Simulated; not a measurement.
Capacitances from the charging energies.

Problem. A double dot with total capacitances C1, C2 and mutual capacitance Cm has EC1 = q^2 C2/(C1 C2 - Cm^2), EC2 = q^2 C1/(C1 C2 - Cm^2), ECm = q^2 Cm/(C1 C2 - Cm^2). Find C1, C2 and Cm.

Constants: q = 1.602176634e-19 C. Results are converted to the units shown.

EC1, EC2 and ECm (meV): [12.681730, 11.930220, 1.9340329]

Answer. The capacitance matrix is q^2 times the inverse of the energy matrix.

C1 = 13.0 aF
C2 = 13.8 aF
Cm = 2.10 aF

Computed by a small program: `OMP_NUM_THREADS=1 python calculate.py 2470110 2470111 out.jsonl`, one thread of a shared Intel Xeon 2.30GHz, about 0.01 s for the whole run.
